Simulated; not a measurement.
Repeaters on a long line.

k repeaters of size h (resistance R0/h, input and output capacitance h C0 each) cut the line into k parts: t = k [0.69 (R0/h)(c Lr/k + 2 h C0) + 0.38 r c (Lr/k)^2 + 0.69 r (Lr/k) h C0]. The best size is h = sqrt(R0 c/(r C0)) for any k. Switched capacitance c Lr + 2 k h C0.

Inputs (values chosen for the exercise):
```
symbol  value  unit                               meaning
R0      25000   ohm         resistance of a unit repeater
C0      0.038    fF  input capacitance of a unit repeater
Lr        580    um               length of the long line
```

r = 294.824 ohm/um
c = 0.108907 fF/um

The same in every row: best h = 15.589.

Repeaters on a long line:

| k | t at best h (ps) | t at h/2 (ps) | capacitance at best h (fF) | capacitance at h/2 (fF) |
|---|---|---|---|---|
| 1 | 4245.6 | 4280.5 | 64.351 | 63.758 |
| 8 | 663.34 | 698.28 | 72.644 | 67.905 |
| 17 | 403.52 | 438.46 | 83.307 | 73.236 |
| 28 | 323.09 | 358.03 | 96.340 | 79.753 |
| 42 | 292.58 | 327.53 | 112.93 | 88.046 |
| 56 | 286.50 | 321.45 | 129.51 | 96.340 |
| 78 | 294.67 | 329.62 | 155.58 | 109.37 |
| 112 | 323.27 | 358.22 | 195.86 | 129.51 |
| 168 | 384.47 | 419.42 | 262.21 | 162.69 |

The delay goes from 4250 through a minimum of 287 (at k = 56 among the rows listed) to 384 ps; the continuous optimum is k = Lr sqrt(0.38 r c/(1.38 R0 C0)) = 56.0. At the best row, halving their size costs 12.2 % in delay and saves 25.6 % of the switched capacitance.

A small program, `OMP_NUM_THREADS=1 python calculate.py 2100002 2100003 out.jsonl`; Intel Xeon 2.30GHz, shared host, one thread, about 0.01 s.
